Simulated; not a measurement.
Crystal pulling from the melt: segregation, interface stability, heat balance and point-defect regime. From one set of inputs to another, one input at a time. Computed by a small Python program. Command: `OMP_NUM_THREADS=1 python calculate.py 3007241 3007242 out.jsonl pull ladder`. One thread of a shared host (Intel(R) Xeon(R) Processor @ 2.30GHz), about 0.03 s of CPU time with the checks.

A dilute solute; steady pulling with a flat interface unless it is found unstable.

The inputs printed are set A. Set A is modelled on phosphorus in silicon; the values taken over come from a set modelled on boron in silicon. Inputs not listed in the table keep their values of set A, so the rows need not describe a real material.

Inputs (values chosen for the exercise, modelled on phosphorus in silicon):
```
quantity,value,unit
equilibrium coefficient k0,0.34,-
initial melt concentration C0,3.7e+18,1/cm^3
diffusivity in the melt D,0.00022,cm^2/s
kinematic viscosity nu,0.004,cm^2/s
crystal rotation,15,rpm
pull rate V,0.34,mm/min
gradient in the melt G_L,15,K/cm
solid conductivity k_S,22.5,W/(m K)
melt conductivity k_L,63.8,W/(m K)
latent heat per volume L,4290,J/cm^3
melting point T_m,1685,K
interface energy gamma,0.38,J/m^2
frozen fraction g,0.79,-
critical ratio xi_c,0.14,mm^2/(min K)
```

Loss from the melt surface: none.

Constants: k_B = 1.380649e-23 J/K.

Method:
- delta = 1.61 D^(1/3) nu^(1/6) omega^(-1/2), omega = 2 pi rpm/60; k_eff = k0/[k0 + (1 - k0) exp(-V delta/D)] (Burton, Prim and Slichter); the melt at the interface is enriched by k_eff/k0.
- Axial profile: C_s = k_eff C0 (1 - g)^(k_eff - 1); bulk melt C_L = C_s/k_eff. Usable fraction: the g at which C_s has changed by 30 % from its first value (0.99 at most).
- k_S G_S = k_L G_L + L V; the largest rate for this G_S, with G_L = 0, is k_S G_S/L. Voronkov: the crystal grows vacancy-rich if V/G_S > xi_c and interstitial-rich if below; at fixed G_L the neutral rate solves V = xi_c G_S(V).
- Liquidus slope per concentration (van 't Hoff): |m| = k_B T_m^2 (1 - k0)/L. Solute gradient at the interface: G_C = (V/D) C_s (1 - k0)/k0. Constitutional supercooling sets in when |m| G_C > G_L. Critical C_s from the equality.
- Mullins-Sekerka for a thick solute layer: a ripple of wave number w grows if S(w) = -Gam w^2 - G* + |m| G_C (w* - V/D)/(w* - (1 - k0) V/D) > 0, Gam = gamma T_m/L, G* = (k_S G_S + k_L G_L)/(k_S + k_L), w* = V/(2D) + sqrt((V/(2D))^2 + w^2).
- The critical C_s is that at which the maximum of S over w is zero.

Each row keeps all changes above it:
```
input moved,from,to,C_s (1/cm^3),usable fraction,wavelength at onset (micrometre)
set A,-,-,3.6080e+18,0.33550,691.34
interface energy gamma (J/m^2),0.38,0.33,3.6080e+18,0.33550,659.82
gradient in the melt G_L (K/cm),15,8.5,3.6080e+18,0.33550,774.67
solid conductivity k_S (W/(m K)),22.5,19.9,3.6080e+18,0.33550,766.88
diffusivity in the melt D (cm^2/s),0.00022,0.00019,3.6163e+18,0.33630,729.67
initial melt concentration C0 (1/cm^3),3.7e+18,1.2e+20,1.1728e+20,0.33630,729.67
pull rate V (mm/min),0.34,1.5,1.2573e+20,0.36961,373.96
frozen fraction g,0.79,0.22,5.9623e+19,0.36961,373.96
```

C_s goes from 3.61e18 to 5.96e19, a factor 16.5 in all. The largest single move comes from initial melt concentration C0 (a factor 32.4), and frozen fraction g works against it (a factor 0.474). Usable fraction goes from 0.335 to 0.370, a factor 1.10 in all. The largest single move comes from pull rate V (a factor 1.10). Wavelength at onset goes from 691 to 374, a factor 0.541 in all. The largest single move comes from pull rate V (a factor 0.513), and gradient in the melt G_L works against it (a factor 1.17). The single moves hold for this order of the switches; the total does not depend on the order.

Caution (all rows): the onset wavelength exceeds the stirred boundary layer, so flow cuts off the solute field assumed in this theory.

Extremes, crossings and ranges named in words are read from the listed rows.
